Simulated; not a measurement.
# Repeaters on a long line

k repeaters of size h (resistance R0/h, input and output capacitance h C0 each) cut the line into k parts: t = k [0.69 (R0/h)(c Lr/k + 2 h C0) + 0.38 r c (Lr/k)^2 + 0.69 r (Lr/k) h C0]. The best size is h = sqrt(R0 c/(r C0)) for any k. Switched capacitance c Lr + 2 k h C0.

Inputs (values chosen for the exercise):
- R0 = 5200 ohm (resistance of a unit repeater)
- C0 = 0.043 fF (input capacitance of a unit repeater)
- Lr = 1100 um (length of the long line)

r = 1.11529 ohm/um
c = 0.131219 fF/um

The same in every row: best h = 119.3.

Repeaters on a long line:
```
k,t at best h (ps),t at h/2 (ps),capacitance at best h (fF),capacitance at h/2 (fF)
1,76.28,78.45,154.6,149.5
2,42.95,45.12,164.9,154.6
4,26.74,28.91,185.4,164.9
7,20.46,22.63,216.1,180.2
11,18.20,20.37,257.2,200.8
15,17.80,19.97,298.2,221.3
21,18.37,20.54,359.8,252.1
30,20.18,22.35,452.1,298.2
44,23.79,25.96,595.7,370.0
```

The delay goes from 76.3 through a minimum of 17.8 (at k = 15 among the rows listed) to 23.8 ps; the continuous optimum is k = Lr sqrt(0.38 r c/(1.38 R0 C0)) = 14.8. At the best row, halving their size costs 12.2 % in delay and saves 25.8 % of the switched capacitance.

A small program, `OMP_NUM_THREADS=1 python calculate.py 2100048 2100049 out.jsonl`; Intel Xeon 2.30GHz, shared host, one thread, about 0.01 s.
